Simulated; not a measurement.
# Speciation in dilute and buffered hydrofluoric acid, oxide etch rate and bath loading, step by step

A worked calculation. Computed by a small Python program that keeps every step. Command: `OMP_NUM_THREADS=1 python calculate.py 3121065 3121066 out.jsonl hfetch walk`. One thread of a shared host (Intel(R) Xeon(R) Processor @ 2.30GHz), about 0.01 s of CPU time with the checks. Intermediate numbers are printed to about 6 digits and carried at full precision; extremes and crossings named in words are read from the listed rows.

Concentrations stand for activities, NH4+ and Cl- are spectators, and water ionisation is neglected. H, F and HF2 denote the ions H+, F- and HF2-. The base temperature is 298 K.

Inputs (values chosen for the exercise, of the order of those for thermal oxide at room temperature): HF added = 0.056 mol/L; NH4F added = 0 mol/L; HCl added = 0.11 mol/L; K1 = [H][F]/[HF] = 0.000695 mol/L; K2 = [HF2]/([HF][F]) = 4.19 L/mol; K3 = [H2F2]/[HF]^2 = 0 L/mol; rate constant of neutral HF k_a = 13 nm L/(min mol); rate constant of HF2 k_b = 58 nm L/(min mol); activation energy = 0.4 eV; temperature error = 0.54 K; oxide removed per wafer = 3.5 nm; wafer diameter = 20 cm; bath volume = 10 L; wafers processed = 2000.

Constants: k_B = 8.617333262e-05 eV/K.

## One trial

Fluoride balance: [HF] + [F] + 2 [HF2] + 2 [H2F2] = HF added + NH4F added. Acid balance: [H] + [HF] + [HF2] + 2 [H2F2] = HF added + HCl added. For a trial [H], [HF] = [H][F]/K1, and the fluoride balance is a quadratic in [F]. Take pH = 3. The residual is the left side of the acid balance less the right.

[F] = 0.0208188 mol/L

[HF] = 0.0299551 mol/L

[HF2] = 0.00261301 mol/L

[H2F2] = 0 mol/L

residual = -0.132432 mol/L

The residual is negative, so the pH lies below 3.

## Bisection in pH

Ten halvings of the interval from -1 to 7; a positive residual moves the lower end up.

Steps:
```
step        low     high  trial pH  residual (mol/L)
1     -1.000000  7.00000   3.00000      -1.32432e-01
2     -1.000000  3.00000   1.00000      -1.04748e-02
3     -1.000000  1.00000   0.00000       8.89952e-01
4      0.000000  1.00000   0.50000       2.06076e-01
5      0.500000  1.00000   0.75000       6.75596e-02
6      0.750000  1.00000   0.87500       2.29950e-02
7      0.875000  1.00000   0.93750       5.06641e-03
8      0.937500  1.00000   0.96875      -2.98139e-03
9      0.937500  0.96875   0.95312       9.70670e-04
10     0.953125  0.96875   0.96094      -1.02300e-03
```

## Equilibrium

The root is refined to 1e-13 in pH = -log10 [H].

pH = 0.956911

[F] = 3.49219e-04 mol/L

[HF] = 0.0554884 mol/L

[HF2] = 8.11922e-05 mol/L

[H2F2] = 0 mol/L

The largest share of the fluorine, 99 %, is in HF.

## Etch rate

Rate = k_a ([HF] + 2 [H2F2]) + k_b [HF2], an empirical two-term form. Time = oxide/rate; a temperature error changes the rate by exp((E_a/k_B)(1/298 - 1/(298 + error))) - 1.

etch rate = 0.726058 nm/min

share of HF2 in the rate = 0.648591 %

etch time = 289.233 s

rate change from the temperature error = 2.85755 %

## Trading HF for NH4F at fixed fluoride

Total fluoride is held at HF + NH4F added, without HCl; x is the share added as HF.

Against x:
```
x          pH  [F] (mol/L)  [HF] (mol/L)  [HF2] (mol/L)  rate (nm/min)
0.05  4.52426    0.0527286     0.0022688     0.00050126       0.058568
0.15  3.98234    0.0463549     0.0069466     0.00134922       0.168561
0.30  3.57358    0.0372356     0.0143017     0.00223132       0.315339
0.40  3.36784    0.0314692     0.0194117     0.00255955       0.400807
0.50  3.18065    0.0259761     0.0246567     0.00268363       0.476187
0.60  2.99896    0.0207903     0.0299855     0.00261208       0.541313
0.75  2.71723    0.0137363     0.0379010     0.00218139       0.619233
0.90  2.40805    0.0080001     0.0449842     0.00150788       0.672251
1.00  2.19570    0.0052952     0.0485505     0.00107718       0.693633
```

[HF2] is largest at x = 0.5 and the rate at x = 1 among these rows; HF2 needs both HF and F.

## Bath loading

Loading: SiO2 + 6 HF -> 2 H + SiF6(2-) + 2 H2O. With y mol/L of oxide dissolved, 6 y of fluoride is bound and 4 y of acid is used up: the balances use fluoride - 6 y and acid - 4 y. y = wafers x area x thickness x 0.03745 mol/cm^3/volume, one face of each wafer.

oxide dissolved y = 0.823569 mmol/L

pH after loading = 0.950675

rate after loading = 0.661811 nm/min

change of the rate = -8.84884 %

Checks made by the program: charge balance [H] + [NH4] = [F] + [HF2] + [Cl] (relative difference below 1e-10).
